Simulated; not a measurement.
Polytypes and stacking faults of a tetrahedral semiconductor in an axial Ising model with couplings up to third neighbours. From one set of inputs to another, one input at a time. Computed by a small Python program. Command: `OMP_NUM_THREADS=1 python calculate.py 3030064 3030065 out.jsonl polytype ladder`. One thread of a shared host (Intel(R) Xeon(R) Processor @ 2.30GHz), about 0.03 s of CPU time with the checks.

Each double layer has s = +1 or -1 for the sense of its stacking step; E per pair of atoms = E0 - sum_n J_n <s_i s_(i+n)>, n = 1, 2, 3. Hexagonality h = (1 - <s_i s_(i+1)>)/2.

The inputs printed are set A. Inputs not listed in the table keep their values of set A, so the rows need not describe a real material.

Inputs (values chosen for the exercise, of the order of those of ZnS for J, a, G and the gaps): J1 = 1.87 meV/pair; J2 = -0.0848 meV/pair; J3 = 0.05 meV/pair; basal lattice constant a = 3.82 angstrom; gap of 3C = 3.72 eV; gap of 4H = 3.8 eV; binding energy of the fault level E_b = 0.091 eV; in-plane mass m = 0.43 m0; effective density of states N_c at 300 K = 1.1e+19 1/cm^3; electron density n = 1.4e+17 1/cm^3; temperature T = 900 K.

Host polytype: 3C.

correlations of the repeat units 3C (+), 2H (+-), 4H (++--), 6H (+++---), 15R (+++--), 8H (++++----), 21R (++++---), 9R (++-), rows 3C, 2H, 4H, 6H, 15R, 8H, 21R, 9R, columns n = 1, n = 2, n = 3:
$$\begin{pmatrix}
1.000000 & 1.000000 & 1.000000 \\
-1.000000 & 1.000000 & -1.000000 \\
0.000000 & -1.000000 & 0.000000 \\
0.333333 & -0.333333 & -1.000000 \\
0.200000 & -0.600000 & -0.600000 \\
0.500000 & 0.000000 & -0.500000 \\
0.428571 & -0.142857 & -0.714286 \\
-0.333333 & -0.333333 & 1.000000
\end{pmatrix}$$

fault coefficients k_n, rows intrinsic, extrinsic, twin boundary, columns J1, J2, J3:
$$\begin{pmatrix}
4 & 4 & 4 \\
4 & 8 & 8 \\
2 & 4 & 6
\end{pmatrix}$$

Constants: 1 eV/angstrom^2 = 16.02176634 J/m^2; m_0 = 9.1093837015e-31 kg; hbar = 1.054571817e-34 J s; k_B = 1.380649e-23 J/K; k_B = 8.617333262e-05 eV/K.

Method:
- E - E(3C) = sum_n J_n (1 - C_n), C_n = <s_i s_(i+n)>. The gap is taken linear in h between 3C (h = 0) and 4H (h = 1/2), a rough rule, with a dash beyond.
- Faults in 3C: the sequences intrinsic (-), extrinsic (--), twin boundary (+ turns to -) are put between perfect repeats; k_n = (layers x C_n of the host) - sum_i s_i s_(i+n). gamma = sum k_n J_n/A, A = (sqrt 3/2) a^2; 1 meV/angstrom^2 = 16.02177 mJ/m^2.
- The fault binds electrons in a two-dimensional band E_b below the conduction edge, g2 = m m0/(pi hbar^2) for one valley. With the Fermi level held by the bulk, eta = ln[n/N_c(T)], N_c(T) = N_c (T/300)^1.5, the grand potential falls by g2 (k_B T)^2 F1(x), x = eta + E_b/(k_B T), F1(x) = integral from 0 to infinity of ln(1 + exp(x - t)) dt; sheet density g2 k_B T ln(1 + e^x). Band bending by the trapped charge is left out, so the gain is an upper bound.
- Net fault energy = gamma of the intrinsic fault less the electronic gain.

Each row keeps all changes above it:
```
input moved                                    from       to  electronic gain (mJ/m^2)  E(6H) - E(3C) (meV/pair)  sheet density (1/cm^2)
set A                                             -        -                   0.01368                    1.2336              1.0987e+11
binding energy of the fault level E_b (eV)    0.091    0.072                   0.01071                    1.2336              8.6074e+10
temperature T (K)                               900      400                   0.02246                    1.2336              4.0011e+11
J2 (meV/pair)                               -0.0848   -0.851                   0.02246                    0.2120              4.0011e+11
J1 (meV/pair)                                  1.87     10.4                   0.02246                    5.8987              4.0011e+11
in-plane mass m (m0)                           0.43     0.47                   0.02454                    5.8987              4.3733e+11
J3 (meV/pair)                                  0.05    -0.23                   0.02454                    5.3387              4.3733e+11
electron density n (1/cm^3)                 1.4e+17  2.6e+18                   0.36753                    5.3387              5.4571e+12
```

Where does the difference come from?

Electronic gain goes from 0.0137 to 0.368, a factor 26.9 in all. The largest single move comes from electron density n (a factor 15.0). E(6H) - E(3C) goes from 1.23 to 5.34, a factor 4.33 in all. The largest single move comes from J1 (a factor 27.8), and J2 works against it (a factor 0.172). Sheet density goes from 1.10e11 to 5.46e12, a factor 49.7 in all. The largest single move comes from electron density n (a factor 12.5). The single moves hold for this order of the switches; the total does not depend on the order.

Extremes, crossings and ranges named in words are read from the listed rows.
